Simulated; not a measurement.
Gas equilibrium in the Si-H-Cl system over solid silicon: deposition, etching and selectivity. From one set of inputs to another, one input at a time. Computed by a small Python program. Command: `OMP_NUM_THREADS=1 python calculate.py 3021452 3021453 out.jsonl sicl ladder`. One thread of a shared host (Intel(R) Xeon(R) Processor @ 2.30GHz), about 0.7 s of CPU time with the checks.

Ideal gas over pure silicon; species H2, HCl, SiCl4, SiHCl3, SiH2Cl2, SiCl2; Cl2 and SiH4 are negligible. Pressures in bar.

The inputs printed are set A. Inputs not listed in the table keep their values of set A, so the rows need not describe a real material.

Inputs (values chosen for the exercise, modelled on the Si-H-Cl system):
```
quantity,value,unit
temperature T,1120,K
pressure p,0.3,bar
source per H2 in the feed y_s,0.12,-
HCl per H2 in the feed y_h,0.013,-
start: log10 p(HCl)/bar,-2,-
largest number of steps,60,-
```

Silicon source: SiCl4.

dH of formation from Si, H2, Cl2 (kJ/mol): HCl -94.68, SiCl4 -663.8, SiHCl3 -499.1, SiH2Cl2 -324.4, SiCl2 -171

dS of formation (J/(mol K)): HCl 6.05, SiCl4 -126, SiHCl3 -101, SiH2Cl2 -91.5, SiCl2 36.2

Constants: R = 8.314462618 J/(mol K).

Method:
- Per H2: Cl = 4 y_s + y_h, H = 2 + y_h, Si = y_s. Cl/H is conserved; Si/Cl is not.
- K_i = exp[-(dH_i - T dS_i)/(R T)]. Eliminating Cl2 with HCl, a species SiH_a Cl_c has p = K_i K_HCl^(-c) p(HCl)^c p(H2)^((a - c)/2) =: Q_i p(HCl)^c p(H2)^((a - c)/2).
- Two unknowns: for a trial p(HCl), p(H2) follows from the sum of pressures = p; the residual is r = log10[(sum c p)/(2 p(H2) + sum a p)] - log10(Cl/H), the sums running over all species with c chlorine and a hydrogen atoms, HCl included.
- Newton steps in log10 p(HCl) with a backward difference of 1e-6; where no p(H2) fits (a dash) the trial is lowered by 0.5 and later steps stay below it, by halving; the larger root for p(H2) is taken; stop at |r| < 1e-10.
- (Si/Cl) in equilibrium = sum of silicon species/(sum c p). Yield = 1 - (Si/Cl)eq/(Si/Cl)feed: positive for deposition, negative for etching. The feed is at the boundary when y_s/(Cl per H2) equals the equilibrium ratio.

Each row keeps all changes above it:
```
input moved,from,to,Si/Cl in equilibrium,share of chlorine as HCl,equilibrium yield
set A,-,-,0.26541,0.06270,-0.0904
pressure p (bar),0.3,1,0.27658,0.04502,-0.1363
source per H2 in the feed y_s,0.12,0.0041,0.22464,0.29724,-0.6108
HCl per H2 in the feed y_h,0.013,0.029,0.24257,0.22762,-1.6860
temperature T (K),1120,1070,0.26053,0.16341,-1.8849
```

Which inputs carry the difference?

Si/Cl in equilibrium goes from 0.265 to 0.261, a factor 0.9816 in all. The largest single move comes from source per H2 in the feed y_s (a factor 0.812), and HCl per H2 in the feed y_h works against it (a factor 1.08). Share of chlorine as HCl goes from 0.0627 to 0.163, a factor 2.61 in all. The largest single move comes from source per H2 in the feed y_s (a factor 6.60), and temperature T works against it (a factor 0.718). Equilibrium yield goes from -0.0904 to -1.88, -1.79 in all. The largest single move comes from HCl per H2 in the feed y_h (-1.08). The single moves hold for this order of the switches; the total does not depend on the order.

Caution (all rows): at this temperature surface kinetics limit the rate, and the equilibrium yield only bounds the size of the real one.

Extremes, crossings and ranges named in words are read from the listed rows.
